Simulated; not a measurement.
Diffusion-limited precipitation (Ham) of oxygen in silicon, with curvature and internal gettering. Changing the time t. Computed by a small Python program. Command: `OMP_NUM_THREADS=1 python calculate.py 3001870 3001871 out.jsonl oxyprecip sweep`. One thread of a shared host (Intel(R) Xeon(R) Processor @ 2.30GHz), about 0.03 s of CPU time with the checks.

N equal spheres grow from a supersaturated solution; each draws the steady flux of an isolated sphere, and the matrix concentration C falls as they grow.

Inputs (values chosen for the exercise, modelled on interstitial oxygen and iron in Czochralski silicon): oxygen concentration C0 = 1e+18 1/cm^3; solubility prefactor = 7.8e+22 1/cm^3; solubility energy = 1.51 eV; diffusion prefactor = 0.11 cm^2/s; diffusion energy = 2.51 eV; oxygen density in the precipitate C_p = 4.6e+22 1/cm^3; interface energy gamma = 0.44 J/m^2; precipitate density N = 2e+08 1/cm^3; starting radius r0 = 1.1 nm; temperature T = 850 C.

Constants: k_B = 8.617333262e-05 eV/K; k_B = 1.380649e-23 J/K.

Method:
- C* and D are prefactor x exp(-energy/(k_B T)); S = C0/C*; capillary length l = 2 gamma/(C_p k_B T); critical radius r_c = l/ln S (strain ignored).
- Temperatures in kelvin are T(C) + 273.15.
- dr/dt = D (C - C* exp(l/r))/(C_p r), C = C0 - (4 pi/3) N C_p (r^3 - r0^3), integrated adaptively (tolerance 1e-10); oxygen precipitated = C0 - C, its share of the excess = (C0 - C)/(C0 - C*).

One run for each value:
```
time t (h)  radius r (nm)  oxygen precipitated (1/cm^3)  share of the excess precipitated
0.1                 1.455                    6.7463e+10                        6.8357e-08
0.3                 1.987                    2.5092e+11                        2.5425e-07
3                   5.372                    5.9240e+12                        6.0025e-06
10                  9.677                    3.4873e+13                        3.5335e-05
30                 16.701                    1.7948e+14                        1.8185e-04
100                30.455                    1.0885e+15                        1.1029e-03
300                52.690                    5.6372e+15                        5.7119e-03
1000               95.643                    3.3716e+16                        3.4163e-02
```

Give the missing row, time t (h) = 1.

Computed row:
```
time t (h)  radius r (nm)  oxygen precipitated (1/cm^3)  share of the excess precipitated
1                   3.223                    1.2391e+12                        1.2556e-06
```

Interpolating between the two neighbouring rows (the first column on a logarithmic scale, the others too where they are positive) misses most in oxygen precipitated (1/cm^3), by 5.8 %. Over the rows, radius r (nm) rises from 1.46 to 95.6 (exponent d ln y / d ln x 0.28 between the first rows and 0.50 between the last); oxygen precipitated (1/cm^3) rises from 6.75e10 to 3.37e16 (exponent d ln y / d ln x 1.2 between the first rows and 1.5 between the last); share of the excess precipitated rises from 6.84e-8 to 0.0342 (exponent d ln y / d ln x 1.2 between the first rows and 1.5 between the last). At the high end the exponent of radius r is 0.50, close to 0.50: diffusion-limited growth of an isolated sphere. At the high end the exponent of oxygen precipitated is 1.49, close to 1.5: the volume grows as t^(3/2).
